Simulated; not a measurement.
Worked calculation: low-temperature mobility of a two-dimensional electron gas with static screening. Computed by a small Python program that keeps every step. Command: `OMP_NUM_THREADS=1 python calculate.py 3026276 3026277 out.jsonl twodeg walk`. One thread of a shared host (Intel(R) Xeon(R) Processor @ 2.30GHz), about 0.01 s of CPU time with the checks. Intermediate numbers are printed to about 5 digits and carried at full precision; extremes and crossings named in words are read from the listed rows.

One subband is filled, the gas is degenerate and scatters at the Fermi circle; one permittivity serves on both sides of the interface. All formulas are in SI units, masses times m_0. Piezoelectric and polar phonons are left out, and n_s is taken as set by a gate, independent of N_i.

Inputs (values chosen for the exercise, modelled on a GaN heterojunction):
```
quantity                                        value    unit
in-plane mass m                                 0.201     m_0
mass across the layer m_z                       0.197     m_0
permittivity eps                                 9.87       -
valley degeneracy g_v                               1       -
sheet density n_s                             6.4e+12  1/cm^2
depletion charge N_d                          6.6e+10  1/cm^2
roughness height Delta                           0.25      nm
correlation length Lambda                         3.3      nm
remote charge density N_i                     6.4e+11  1/cm^2
distance d of the charges from the interface       52      nm
density rho                                      6150  kg/m^3
sound velocity v_l                               7770     m/s
deformation potential D_A                         8.7      eV
temperature T                                     4.2       K
```

Wave function: Fang-Howard. Roughness spectrum: exponential.

Constants: m_0 = 9.1093837015e-31 kg; e = 1.602176634e-19 C; eps_0 = 8.8541878128e-12 F/m; hbar = 1.054571817e-34 J s; k_B = 1.380649e-23 J/K.

## Fermi circle, screening and layer thickness

k_F = sqrt(2 pi n_s/g_v); E_F = hbar^2 k_F^2/(2 m); q_TF = g_v m e^2/(2 pi eps eps_0 hbar^2); Fang-Howard parameter b = [12 m_z e^2 (N_d + 11 n_s/32)/(eps eps_0 hbar^2)]^(1/3), mean depth 3/b; effective field F = e (N_d + n_s/2)/(eps eps_0).

k_F = 0.63413 1/nm

E_F = 76.223 meV

q_TF = 0.76968 1/nm

b = 1.0883 1/nm

mean depth = 2.7567 nm

effective field F = 0.59877 MV/cm

q_TF/(2 k_F) = 0.61: screening is weak for back-scattering.

## The integrands at a few angles

Form factors with u = q/b: screening G(q) = [1 + 9u/8 + 3u^2/8]/(1 + u)^3, remote charge P(q) = exp(-q d)/(1 + u)^3. Dielectric function eps(q) = 1 + q_TF G(q)/q, with q = 2 k_F sin(theta/2). Roughness: <|U|^2> = (e F)^2 S(q), S = pi Delta^2 Lambda^2/(1 + q^2 Lambda^2/2)^(3/2). Remote charges: <|U|^2> = N_i [e^2 P(q)/(2 eps eps_0 q)]^2. The last two columns are (m/(pi hbar^3)) <|U|^2>/eps(q)^2.

Integrands (1e9/(s rad)):
```
theta (degrees)  q (1/nm)        G  eps(q)  roughness  remote charges
5                  0.0553  0.91190  13.687      50.92      2.8188e+01
15                 0.1655  0.77148   4.587     377.28      1.6964e-04
30                 0.3283  0.62280   2.460     808.31      3.2286e-12
60                 0.6341  0.44970   1.546     718.44      1.0367e-26
90                 0.8968  0.35948   1.309     457.80      4.2245e-39
135                1.1717  0.29544   1.194     277.96      5.2189e-52
180                1.2683  0.27777   1.169     234.93      1.5781e-56
```

## Interface roughness

1/tau_t = (m/(pi hbar^3)) int_0^pi (1 - cos theta) <|U|^2>/eps(q)^2 dtheta; the quantum rate 1/tau_q drops the factor (1 - cos theta); 200 Gauss-Legendre points in s with theta = pi s^2, s from 0 to 1; mu = e tau_t/m.

tau_t, roughness = 0.90707 ps

tau_q, roughness = 0.71217 ps

roughness mobility = 7937.2 cm^2/(V s)

tau_t/tau_q, roughness = 1.2737

k_F Lambda = 2.09.

## Remote charges

The formulas are those given above.

tau_t, charges = 28310 ps

tau_q, charges = 5.9525 ps

remote-charge mobility = 2.4772e+08 cm^2/(V s)

tau_t/tau_q, charges = 4756.0

With D = d + 3/b = 54.8 nm, k_F D = 34.72 and q_TF D = 42.14. When both are large, only small angles survive the factor exp(-2 q D) and tau_t/tau_q tends to (2 k_F D)^2, here 4820, close to the computed ratio.

## Acoustic phonons

Unscreened deformation potential in equipartition: 1/tau = m D_A^2 k_B T I/(rho v_l^2 hbar^3), I = int |psi|^4 dz = 3 b/16 for the Fang-Howard function (used for both wave-function options); mu = e tau/m. Bloch-Grueneisen temperature T_BG = 2 hbar v_l k_F/k_B.

acoustic mobility = 9.0523e+05 cm^2/(V s)

T_BG = 75.270 K

Caution: T is below the Bloch-Grueneisen temperature T_BG, so equipartition fails: the acoustic mobility is only a lower bound and the acoustic share of 1/mu is overstated.

## All together

At the Fermi circle the rates add, so 1/mu is the sum; sheet resistance 1/(n_s e mu); mean free path hbar k_F mu/e; the quantum time adds the rates 1/tau_q, with the isotropic acoustic rate e/(m mu).

Mobilities:
```
process           mu (cm^2/(V s))  share of 1/mu (%)
roughness                  7937.2             99.128
remote charges         2.4772e+08          0.0031761
acoustic phonons       9.0523e+05            0.86916
```

mobility mu = 7867.9 cm^2/(V s)

sheet resistance = 123.95 ohm

mean free path = 328.40 nm

Dingle ratio tau_t/tau_q = 1.4223

The largest single share of 1/mu (99 %) belongs to roughness: the field presses the gas against the interface, and the rate goes as F^2. The Dingle ratio of 1.42 marks mostly large-angle scattering.

Checks made by the program: angular integral against adaptive quadrature (relative difference below 1e-10).
